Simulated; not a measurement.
Schottky barriers and band offsets from neutrality levels, step by step. Values are carried at full precision from step to step, so a last printed digit may differ when a step is redone from the rounded ones.

Pinning factor S = 1/(1 + 0.1 (eps - 1)^2); depth of the neutrality level below vacuum PhiN = chi + Eg - EN. Barrier for electrons phi_n = S (WM - PhiN) + (PhiN - chi), for holes phi_p = Eg - phi_n; effective work function PhiN + S (WM - PhiN).

Constants: e^2/(4 pi eps0) = 14.39964547 eV angstrom.

Values chosen for the exercise:
- Eg1 = 0.67 eV (gap of material 1, near Ge)
- chi1 = 4.01 eV (its electron affinity)
- eps1 = 15.51 (its optical dielectric constant)
- EN1 = 0.08 eV (its neutrality level above the valence top)
- WM = 4.24 eV (work function of a metal)
- Eg2 = 5.91 eV (gap of material 2, near HfO2)
- chi2 = 2.45 eV (its electron affinity)
- eps2 = 4.13 (its optical dielectric constant)
- EN2 = 3.45 eV (its neutrality level above the valence top)
- dl = 4.3 angstrom (width of the interface dipole layer)
- ei = 1 (its dielectric constant)

## Barrier of a metal contact

Compare with the Schottky-Mott value WM - chi (S = 1) and full pinning (S = 0).

S = 0.0453
PhiN = 4.600 eV
phi_n = 0.574 eV
phi_p = 0.096 eV
phi_n for S = 1 and S = 0 (eV): [0.230, 0.590]

The barrier lies 5 % of the way from the pinned to the Schottky-Mott value.

## Band offsets of two materials

Offset of the conduction edges, dEc = Ec(2) - Ec(1) = (chi1 - PhiN1) - (chi2 - PhiN2) + S (PhiN1 - PhiN2), PhiN = chi + Eg - EN, S = 1/(1 + 0.1 (eps - 1)^2) of the material with the wider gap; dEv = Ev(1) - Ev(2) = Eg2 - Eg1 - dEc.

Compare with the affinity rule (S = 1) and aligned neutrality levels (S = 0).

PhiN1, PhiN2 (eV): [4.600, 4.910]

S = 0.5051
dEc = 1.713 eV
dEv = 3.527 eV
dEc for S = 1 and S = 0 (eV): [1.560, 1.870]

As a gate insulator on material 1, material 2 should offer 1 eV at each edge; it does at both (smaller barrier 1.71 eV, for electrons).

## The density of gap states that S implies

S and PhiN are those of material 1, from the metal contact. In the picture of a dipole layer, S = 1/(1 + 4 pi (e^2/4 pi eps0) D dl/ei) with D states per area and energy. The charge in the gap states is D (WM - PhiN) S electrons missing per area, and the dipole step is (1 - S)(WM - PhiN). 1 angstrom^-2 = 1e16 cm^-2.

D = 2.706e+14 1/(cm^2 eV)
electrons missing from the gap states (negative: in excess) = -4.42e+12 cm^-2
dipole step = -0.344 eV

A surface holds about 1e15 atoms per cm^2, so 0.4 % of an electron per atom makes this step.

## Checks

- Offset for S = 1 against the difference of the affinities (eV): both 1.560.

A small program; command `OMP_NUM_THREADS=1 python calculate.py 1880730 1880731 out.jsonl`; about 0.01 s on one thread of a shared Intel(R) Xeon(R) Processor @ 2.30GHz.
